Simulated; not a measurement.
Ellingham lines: oxide stability, oxygen pressures, gas ratios and reactions at interfaces: one step, computed by a small program.

dG = dH - T dS with constant dH and dS, pure solids at unit activity unless said otherwise, pressures in bar. The gas reaction is 2 CO + O2 -> 2 CO2. Melting, changes of phase, lower oxides and carbides, which would bend or add lines, are left out.

Problem. The gas buffer. log10 p(O2) of the gas = dG_gas/(R T ln 10) - 2 log10(ratio); an oxide is in equilibrium with the ratio log10 r* = (dG_gas - dG_oxide)/(2 R T ln 10).

Inputs (values chosen for the exercise, modelled on Cr2O3 (oxide 1) and SiO2 (oxide 2)):
```
quantity                                     value       unit
dH of the gas reaction                        -565  kJ/mol O2
dS of the gas reaction                        -174  J/(mol K)
temperature T                                  800          K
gas ratio supplied, reducing over oxidising    180          -
dH of 2 C + O2 -> 2 CO                        -223  kJ/mol O2
dS of 2 C + O2 -> 2 CO                         175  J/(mol K)
```

Reactions per mole of O2: 4/3 Cr + O2 -> oxide 1; Si + O2 -> oxide 2. Gas buffer: CO/CO2.

dG of oxide 1 = -610.3 kJ/mol O2

dG of oxide 2 = -760.9 kJ/mol O2

Constants: R = 8.314462618 J/(mol K).

Give: dG of the gas reaction; log10 p(O2) of the gas; log10 r* of oxide 1; log10 r* of oxide 2.

Solution.

dG of the gas reaction = -425.8 kJ/mol O2

log10 p(O2) of the gas = -32.31

log10 r* of oxide 1 = 6.023

log10 r* of oxide 2 = 10.94

Caution: at 1 bar of CO this gas lies below the carbon line and would drop soot, so the ratio cannot be held.
